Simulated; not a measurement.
Current of a Schottky diode by thermionic-emission-diffusion theory, and its read-back from I-V-T and C-V data. From image lowering back to doping N. Computed by a small Python program. Command: `OMP_NUM_THREADS=1 python calculate.py 3015654 3015655 out.jsonl schottky inv`. One thread of a shared host (Intel(R) Xeon(R) Processor @ 2.30GHz), about 0.01 s of CPU time with the checks.

Full ionisation, no tunnelling, no recombination current. V is the voltage across the junction itself, forward positive.

Inputs (values chosen for the exercise, modelled on n-type GaN): Richardson constant A* = 25.2 A/(cm^2 K^2); effective density of states at 300 K, N_c = 2.4e+18 1/cm^3; permittivity eps = 9.7; mobility mu = 1000 cm^2/(V s); barrier without image force phi_0 = 0.915 eV; junction voltage V = 0.54 V; temperature T = 300 K.

Barrier: uniform.

Constants: k_B = 8.617333262e-05 eV/K; e = 1.602176634e-19 C; eps_0 = 8.8541878128e-12 F/m.

Method. N_c(T) = N_c (T/300 K)^(3/2); V_bi = phi_0 - (k_B T/e) ln(N_c(T)/N); surface field F = sqrt(2 e N (V_bi - V - k_B T/e)/(eps eps_0)); image lowering d_phi = sqrt(e F/(4 pi eps eps_0)); effective barrier phi = phi_0 - d_phi.

Task: A run gave the result below. Find the doping N, known to lie between 3.3e+16 and 7.1e+16 1/cm^3.

image lowering = 31.34851 meV

Result:

Each step takes the trial c = (a f_b - b f_a)/(f_b - f_a), f being the result less the target and a, b, c the logarithms of the listed values; c replaces end b, the old b replaces a if the sign of f changed, and otherwise f_a is halved.

Scan of the range:
```
doping N (1/cm^3)  image lowering (meV)
3.30e+16                        28.3575
3.75e+16                        29.3793
4.26e+16                        30.4339
4.84e+16                        31.5260
5.50e+16                        32.6576
6.25e+16                        33.8284
7.10e+16                        35.0365
```

False position (Illinois rule, in the logarithm of the input) inside the bracket:
```
step        end a        end b        trial  image lowering (meV)
1     4.26000e+16  4.84000e+16  4.74061e+16               31.3460
2     4.84000e+16  4.74061e+16  4.74199e+16               31.3485
3     4.84000e+16  4.74199e+16  4.74200e+16               31.3485
4     4.74199e+16  4.74200e+16  4.74200e+16               31.3485
```

Image lowering rises at every point of a 13-point scan of the range (every second point is shown), so one value fits; it is bracketed by 4.26e16 and 4.84e16. Answer: doping N = 4.742e16 1/cm^3.
